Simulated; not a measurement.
From temperature above which the surface stays bare back to total pressure p: silicon, its oxide and volatile SiO: active and passive oxidation, oxide removal in vacuum and hydrogen. Computed by a small Python program. Command: `OMP_NUM_THREADS=1 python calculate.py 3019959 3019960 out.jsonl sioeq inv`. One thread of a shared host (Intel(R) Xeon(R) Processor @ 2.30GHz), about 0.01 s of CPU time with the checks.

Ideal gases, pure solids, standard pressure 1e5 Pa; N_Si = 49.9 atoms/nm^3, N_ox = 22.1 SiO2/nm^3, masses SiO 44.085 u and O2 31.998 u.

Inputs (values chosen for the exercise, modelled on the Si-O-H system):
```
quantity,value,unit
dH of Si + SiO2 -> 2 SiO(g),686.9,kJ/mol
dS of Si + SiO2 -> 2 SiO(g),340,J/(mol K)
temperature T,1130,K
oxidant fraction y,75,ppm
sticking coefficient s,0.0081,-
evaporation coefficient alpha of SiO,0.0041,-
```

Ambient: O2 at low pressure (molecular flow).

Constants: R = 8.314462618 J/(mol K); u = 1.6605390666e-27 kg; k_B = 1.380649e-23 J/K.

Method:
- At the Si/SiO2 contact p_eq(SiO) = 1e5 Pa x exp[-(dH - T dS)/(2 R T)].
- Molecular flow: each O2 that sticks makes two SiO. The surface stays bare (active) while 2 s p_ox/sqrt(M_O2) < alpha p_eq/sqrt(M_SiO), so p_c = alpha p_eq sqrt(M_O2/M_SiO)/(2 s). Etch rate when active = 2 s x flux of O2/N_Si.
- p_ox = y p.

Task: A run gave the result below. Find the total pressure p, known to lie between 0.59 and 1.4 Pa.

temperature above which the surface stays bare = 1035.822 K

Result:

Each step takes the trial c = (a f_b - b f_a)/(f_b - f_a), f being the result less the target and a, b, c the logarithms of the listed values; c replaces end b, the old b replaces a if the sign of f changed, and otherwise f_a is halved.

Scan of the range:
```
total pressure p (Pa),temperature above which the surface stays bare (K)
0.590,1021.18
0.681,1024.82
0.787,1028.51
0.909,1032.21
1.050,1035.95
1.210,1039.64
1.400,1043.47
```

False position (Illinois rule, in the logarithm of the input) inside the bracket:
```
step,end a,end b,trial,temperature above which the surface stays bare (K)
1,0.909,1.05000,1.04497,1035.82
2,1.050,1.04497,1.04499,1035.82
```

Temperature above which the surface stays bare rises at every point of a 13-point scan of the range (every second point is shown), so one value fits; it is bracketed by 0.909 and 1.05. Answer: total pressure p = 1.045 Pa.
